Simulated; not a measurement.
## A single thermoelectric leg as a cooler, constant properties: effect of the leg length with contact resistance

One leg between Th and Tc = Th - dT, with R = (l/sg + 2 rc)/A and K = ka A/l. Half of the Joule heat, contacts included, reaches each end.

Z = S^2/(R K); the lowest cold side is Tc,min = (sqrt(1 + 2 Z Th) - 1)/Z, so dT,max = Z Tc,min^2/2. Qc = S Tc I - I^2 R/2 - K dT, power W = S dT I + I^2 R, COP = Qc/W. Qc is largest at I_q = S Tc/R, and COP at I_c = S dT/(R (Mz - 1)), Mz = sqrt(1 + Z (Th + Tc)/2), where COP = (Tc/dT)(Mz - Th/Tc)/(Mz + 1).

Parameters, values chosen for the exercise:

| symbol | value | unit | meaning |
|---|---|---|---|
| S | 211 | uV/K | size of the Seebeck coefficient |
| sg | 260 | S/cm | electrical conductivity |
| ka | 1.18 | W/(m K) | thermal conductivity |
| A | 2.3 | mm^2 | leg area |
| Th | 350 | K | hot-side temperature |
| rc | 3e-6 | ohm cm^2 | resistivity of each of the two contacts |
| dT | 11 | K | temperature difference |

Effect of the leg length with contact resistance:

| l (mm) | Z Th | dT,max (K) | largest Qc/A (W/cm^2) |
|---|---|---|---|
| 0.0051 | 0.08459 | 13.67 | 66.81 |
| 0.011 | 0.1420 | 21.84 | 132.0 |
| 0.024 | 0.2081 | 30.37 | 113.9 |
| 0.052 | 0.2641 | 36.97 | 73.43 |
| 0.11 | 0.3007 | 41.01 | 41.16 |
| 0.24 | 0.3224 | 43.32 | 20.61 |
| 0.52 | 0.3333 | 44.46 | 9.922 |
| 1.1 | 0.3385 | 44.99 | 4.782 |
| 2.4 | 0.3411 | 45.26 | 2.213 |

Z Th rises from 0.0846 to 0.341, towards S^2 sg Th/ka = 0.343; the contacts halve it at l = 2 rc sg = 0.0156 mm. The largest cooling flux goes from 66.8 through a maximum of 132 (at l = 0.011 mm among the rows listed) to 2.21 W/cm^2.

A small program, about 0.01 s, one thread, Intel Xeon 2.30GHz (shared host): `OMP_NUM_THREADS=1 python calculate.py 2800126 2800127 out.jsonl`

Time and hardware: the run behind this took under 0.01 s of wall time on one thread of Intel Xeon at 2.3 GHz. The machine was shared with other jobs, which can slow a run.
